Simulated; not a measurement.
Ellingham lines: oxide stability, oxygen pressures, gas ratios and reactions at interfaces: one step, computed by a small program. Command: `OMP_NUM_THREADS=1 python calculate.py 3030799 3030800 out.jsonl elling walk`. One thread of a shared host (Intel(R) Xeon(R) Processor @ 2.30GHz), about 0.01 s of CPU time with the checks.

dG = dH - T dS with constant dH and dS, pure solids at unit activity unless said otherwise, pressures in bar. The gas reaction is 2 H2 + O2 -> 2 H2O. Melting, changes of phase, lower oxides and carbides, which would bend or add lines, are left out.

Task: Displacement at an interface. Metal 2 + oxide 1 -> metal 1 + oxide 2 has dG_x = dG_2 - dG_1 per mole of O2 moved. With metal 1 dissolved at activity a the reaction gains n R T ln a; it is at equilibrium for log10 a* = -dG_x/(n R T ln 10). The lines cross at T_x = (dH_2 - dH_1)/(dS_2 - dS_1).

Inputs (values chosen for the exercise, modelled on Cu2O (oxide 1) and SiO2 (oxide 2)):
```
quantity                           value       unit
dH of oxide 1                     -337.7  kJ/mol O2
dS of oxide 1                       -140  J/(mol K)
dH of oxide 2                     -905.7  kJ/mol O2
dS of oxide 2                       -171  J/(mol K)
metal atoms per O2 in oxide 1, n       4          -
activity of metal 1 in an alloy   0.0003          -
temperature T                       1050          K
```

Reactions per mole of O2: 4 Cu + O2 -> oxide 1; Si + O2 -> oxide 2.

dG of oxide 2 = -726.15 kJ/mol O2

dG of oxide 1 = -190.7 kJ/mol O2

Constants: R = 8.314462618 J/(mol K).

Give: dG_x, pure metals; dG_x at the activity a; log10 a*; crossing temperature T_x.

Result:

dG_x, pure metals = -535.45 kJ/mol O2

dG_x at the activity a = -818.7 kJ/mol O2

log10 a* = 6.659

Crossing temperature T_x: none between 300 and 2500 K

Metal 2 reduces oxide 1 at any activity of metal 1 up to 1, since a* is not below 1: an interlayer of oxide 2 grows. Compounds of the two metals and mixed oxides are left out and can change the verdict.
